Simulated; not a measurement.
# Worked calculation: p-channel MOS with a buried SiGe layer: buried and surface channels

A small program, about 0.02 s, one thread, Intel Xeon 2.30GHz (shared host): `OMP_NUM_THREADS=1 python calculate.py 2042129 2042130 out.jsonl` Printed values are rounded.

Gate, insulator, undoped silicon cap (tc), undoped SiGe layer (tw), n-type body with full ionisation. One permittivity for all semiconductor layers. u is the upward band bending at the top of the SiGe layer, where the buried holes p2 sit as a sheet; the surface holes p1 sit at the insulator. Each sheet is one two-dimensional band: p = D Vt ln(1 + exp(eta)), D = m m0 q/(pi hbar^2). E0 = Eg - Vt ln(Nc/Nd) is the height of the Fermi level above the valence edge in the neutral body. Cox = eps0 eox/tox.

Inputs (values chosen for the exercise); band and dielectric values close to those of silicon:
- T = 300 K (temperature)
- Eg = 1.14 eV (band gap)
- eps_r = 11.9 (relative permittivity)
- Nc = 2.85e19 cm^-3 (conduction-band density of states at T)
- eox = 3.9 (relative permittivity of the gate insulator (close to silicon dioxide))
- tox = 1.1 nm (insulator thickness)
- Nd = 1.4e18 cm^-3 (donor density of the body below the channel)
- Vfb = 0.23 V (flat-band voltage)
- x = 0.18 (germanium fraction of the buried layer)
- kv = 0.76 eV (valence-band offset per unit of x)
- tc = 4.6 nm (silicon cap thickness)
- tw = 8 nm (thickness of the SiGe layer)
- m1 = 0.58 m0 (density-of-states mass of holes at the surface)
- m2 = 0.36 m0 (density-of-states mass of holes in the SiGe)
- u1 = 74 cm^2/(V s) (hole mobility at the surface)
- u2 = 150 cm^2/(V s) (hole mobility in the SiGe)
- Eq = 0.02 eV (quantisation energy, taken equal in both channels)
- Vg = -1.89 V (gate voltage)

Constants: q = 1.602176634e-19 C, kB = 1.380649e-23 J/K, hbar = 1.054571817e-34 J s, m0 = 9.1093837015e-31 kg, Vt = kB T/q, eps0 = 8.8541878128e-14 F/cm where lengths are in cm. Results are converted to the units shown.

Range of the model: Fixed quantisation energies and sheet charges are rough: real levels rise with the field, and thin caps let the two channels merge.

## Starting value

u = 0.93 V.

u at the start = 0.93 V

## Iteration 1: new u

Depletion below the SiGe: u - Vt = q Nd W^2/(2 eps0 eps_r) + q Nd W tw/(eps0 eps_r); N_dep = Nd W; eta2 = (u + kv x - Eq - E0)/Vt; us = u + q (N_dep + p2) tc/(eps0 eps_r); eta1 = (us - Eq - E0)/Vt; Vg = Vfb - us - q (N_dep + p1 + p2)/Cox. Newton step u(new) = u - (Vg(u) - Vg)/s, s = dVg/du by central differences over 1e-6 V.

W = 22.2230 nm
N_dep = 3.11122e12 cm^-2
p2 = 1.71228e12 cm^-2
us = 1.26739 V
p1 = 4.48990e13 cm^-2
Vg(u) = -3.57510 V
s = -68.2835
u after iteration 1 = 0.905322 V

## Iteration 2: new u

As before.

W = 21.8370 nm
N_dep = 3.05717e12 cm^-2
p2 = 7.50818e11 cm^-2
us = 1.17168 V
p1 = 2.18978e13 cm^-2
Vg(u) = -2.25364 V
s = -40.4524
u after iteration 2 = 0.896333 V

## Course of the iteration

Stop when the step is below 1e-10 V, or after 40 iterations.

Course of the iteration:
```
iteration	u before the step (V)	step (V)
1	0.93	-0.0247
2	0.905322	-8.99e-3
3	0.896333	-1.11e-3
4	0.895223	-1.59e-5
5	0.895208	-3.21e-9
6	0.895208	< 1e-14
```

Converged in 6 iterations.

## Hole sheets and mean mobility

converged u = 0.895208 V

Depletion below the SiGe: u - Vt = q Nd W^2/(2 eps0 eps_r) + q Nd W tw/(eps0 eps_r); N_dep = Nd W; eta2 = (u + kv x - Eq - E0)/Vt; us = u + q (N_dep + p2) tc/(eps0 eps_r); eta1 = (us - Eq - E0)/Vt; Vg = Vfb - us - q (N_dep + p1 + p2)/Cox. Share p2/(p1 + p2); mean mobility (u1 p1 + u2 p2)/(p1 + p2); field in the cap q (N_dep + p2)/(eps0 eps_r).

p2 = 5.23216e11 cm^-2
p1 = 1.55635e13 cm^-2
share in the SiGe = 3.25247 %
mean mobility = 76.4719 cm^2/(V s)
field in the cap = 0.541035 MV/cm
drop across the cap = 0.248876 V

The drop across the cap is 1.82 of the offset kv x = 0.137 eV, so the surface is the deeper well for holes.
